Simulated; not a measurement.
Inside a calculation. Model: competing polymorphs of an oxide film: bulk, surface, grain-boundary, dopant and field terms. Computed by a small Python program that keeps every step. Command: `OMP_NUM_THREADS=1 python calculate.py 3004744 3004745 out.jsonl polymorph walk`. One thread of a shared host (Intel(R) Xeon(R) Processor @ 2.30GHz), about 0.01 s of CPU time with the checks. Intermediate numbers are printed to about 6 digits and carried at full precision; extremes and crossings named in words are read from the listed rows.

Phases: monoclinic m (reference), polar orthorhombic o, tetragonal t. Free energies per formula unit (f.u.); 1 J/m^2 x angstrom^3/nm = 6.241509 meV.

Inputs (values chosen for the exercise, of the order of those of hafnia and zirconia):

| quantity | value | unit |
|---|---|---|
| energy of the polar phase o over m | 84 | meV/f.u. |
| energy of the tetragonal phase t over m | 142 | meV/f.u. |
| entropy of o over m | 0.0057 | meV/(f.u. K) |
| entropy of t over m | 0.061 | meV/(f.u. K) |
| surface energy of m | 3.34 | J/m^2 |
| surface energy of o | 2.89 | J/m^2 |
| surface energy of t | 2.82 | J/m^2 |
| grain-boundary energy over surface energy | 0.42 | - |
| volume per formula unit Omega | 33.4 | angstrom^3 |
| film thickness h | 6.3 | nm |
| grain radius R | 8.1 | nm |
| temperature T | 900 | K |
| dopant content x | 3.8 | % |
| shift of o per % of dopant | -4.1 | meV/f.u. |
| shift of t per % of dopant | -18 | meV/f.u. |
| polarisation of o | 45 | microcoulomb/cm^2 |
| field E | 1.6 | MV/cm |
| width sigma of ln R | 0.31 | - |
| interlayer thickness (SiO2) | 0.47 | nm |

Geometry: columnar grains in a film.

permittivities of m, o, t: 17  24  44

## Bulk terms

Bulk term b = H - T S + (shift) x, zero for m. The undoped bulk turns from m to t at T = H_t/S_t.

b (meV/f.u.): m 0.00, o 63.29, t 18.70

bulk m-t temperature = 2327.87 K

## Free energies of the grain

Area per volume: A = 2/h + f_b/R (two free faces; the side wall 2/R is shared by two grains and carries f_b gamma); G = b + gamma Omega A.

area per volume A = 0.369312 1/nm

G less G(m) (meV/f.u.): m 0.0000, o 28.6449, t -21.3344

G(o) - G(m) = 28.6449 meV/f.u.

G(t) - G(o) = -49.9792 meV/f.u.

The lowest phase is t, by 21.3 meV/f.u. over m, whereas the bulk terms alone favour m. Caution: this is an equilibrium ranking; real films often keep the phase that nucleates first on cooling from t.

## Crossing points

With G = b + gamma Omega A (b the bulk free energy per formula unit, A the area per volume), two phases i, j cross at A_ij = (b_j - b_i)/(Omega (gamma_i - gamma_j)); o has a window only if A_mo < A_ot.

A_mo = 0.674662 1/nm

A_ot = -3.05565 1/nm

A_mt = 0.172505 1/nm

o has no window: the sequence goes from m to t at A = 0.173 1/nm.

## Phase shares in a spread of grain sizes

Grain radii are log-normal by volume with median R and width sigma; the share with A above A* is that with radius below R*, R* = f_b/(A* - 2/h) (all grains if A* <= 2/h), share = (1/2) erfc[-ln(R*/R)/(sqrt 2 sigma)]. Effective permittivity of a layer of thickness h built of such grains, taken in parallel: sum of share x eps; EOT = interlayer + 3.9 h/eps.

volume shares: m 0, o 0, t 1

share of o = 0

effective permittivity = 44

equivalent oxide thickness = 1.02841 nm

One phase holds nearly all the volume.

## A field

The polar phase gains -P E Omega (1 microcoulomb/cm^2 x MV/cm x angstrom^3 = 0.006241509 meV); the dielectric term -(1/2) eps_0 (eps - 1) E^2 Omega is left out. Where t lies below o, o is reached at E_up = [G(o) - G(t)]/(P Omega), else 0.

gain P E Omega = 15.0096 meV/f.u.

G(t) - G(o) in the field = -34.9697 meV/f.u.

crossing field E_up = 5.32772 MV/cm

The field is too weak to reach o.

## Thickness series

Bulk term b = H - T S + (shift) x, zero for m. The median radius is held at R.

Against thickness:

| h (nm) | A at R (1/nm) | share m | share o | share t | eps | EOT (nm) |
|---|---|---|---|---|---|---|
| 3 | 0.718519 | 0.000000 | 0 | 1.00000 | 44.0000 | 0.73591 |
| 4 | 0.551852 | 0.000000 | 0 | 1.00000 | 44.0000 | 0.82455 |
| 6 | 0.385185 | 0.000000 | 0 | 1.00000 | 44.0000 | 1.00182 |
| 8 | 0.301852 | 0.000000 | 0 | 1.00000 | 44.0000 | 1.17909 |
| 11 | 0.233670 | 0.000000 | 0 | 1.00000 | 44.0000 | 1.44500 |
| 15 | 0.185185 | 0.182834 | 0 | 0.81717 | 39.0635 | 1.96756 |
| 22 | 0.142761 | 0.928205 | 0 | 0.07180 | 18.9385 | 5.00046 |
| 35 | 0.108995 | 0.995055 | 0 | 0.00495 | 17.1335 | 8.43684 |

From 3 to 35 nm the share of t goes from 1.00 to 0.00 and that of m from 0.00 to 1.00; o stays under 2 %. A at the median radius runs from 0.719 down to 0.109 1/nm, against the crossings A_mo = 0.675, A_ot = -3.056 and A_mt = 0.173; the majority phase is t in the thinnest film and m in the thickest.

## Dopant series

The formulas are those given above.

Against dopant content:

| x (%) | A_mo (1/nm) | A_ot (1/nm) | share m | share o | share t |
|---|---|---|---|---|---|
| 0.0 | 0.840743 | 0.56398 | 1.00000 | 0 | 0.00000 |
| 1.0 | 0.797038 | -0.38855 | 1.00000 | 0 | 0.00000 |
| 2.0 | 0.753332 | -1.34109 | 0.99978 | 0 | 0.00022 |
| 3.0 | 0.709627 | -2.29362 | 0.00000 | 0 | 1.00000 |
| 4.0 | 0.665921 | -3.24616 | 0.00000 | 0 | 1.00000 |
| 5.0 | 0.622216 | -4.19869 | 0.00000 | 0 | 1.00000 |
| 6.5 | 0.556658 | -5.62749 | 0.00000 | 0 | 1.00000 |
| 8.0 | 0.491100 | -7.05629 | 0.00000 | 0 | 1.00000 |
| 10.0 | 0.403689 | -8.96136 | 0.00000 | 0 | 1.00000 |

The dopant lowers t by 18 and o by 4.1 meV per %, so A_ot falls faster than A_mo. The share of o stays under 2 % at every content listed. t holds the majority from x = 3 % on.

Checks made by the program: equal free energies at A_mt (relative difference below 1e-10).
